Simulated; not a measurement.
Diffusion-limited precipitation (Ham) of oxygen in silicon, with curvature and internal gettering: one step, computed by a small program.

N equal spheres grow from a supersaturated solution; each draws the steady flux of an isolated sphere, and the matrix concentration C falls as they grow.

Task: Growth for the time t. dr/dt = D (C - C* exp(l/r))/(C_p r), C = C0 - (4 pi/3) N C_p (r^3 - r0^3), integrated adaptively (tolerance 1e-10); oxygen precipitated = C0 - C, its share of the excess = (C0 - C)/(C0 - C*).

Inputs (values chosen for the exercise, modelled on interstitial oxygen and iron in Czochralski silicon):
```
quantity                                 value    unit
oxygen concentration C0                  1e+18  1/cm^3
oxygen density in the precipitate C_p  4.6e+22  1/cm^3
precipitate density N                  3.3e+11  1/cm^3
starting radius r0                         4.6      nm
temperature T                              950       C
time t                                      25       h
```

solubility C* = 5.458869e+16 1/cm^3

diffusivity D = 4.515995e-12 cm^2/s

supersaturation S = 18.31881

capillary length l = 1.132822 nm

Give: radius r; oxygen precipitated; share of the excess precipitated.

Result:

radius r = 24.362 nm

oxygen precipitated = 9.1316e+17 1/cm^3

share of the excess precipitated = 0.96589

Timing: the run behind this took 0.02 s of wall time on one thread of Intel Xeon at 2.3 GHz. The host was shared, so the time is rough.
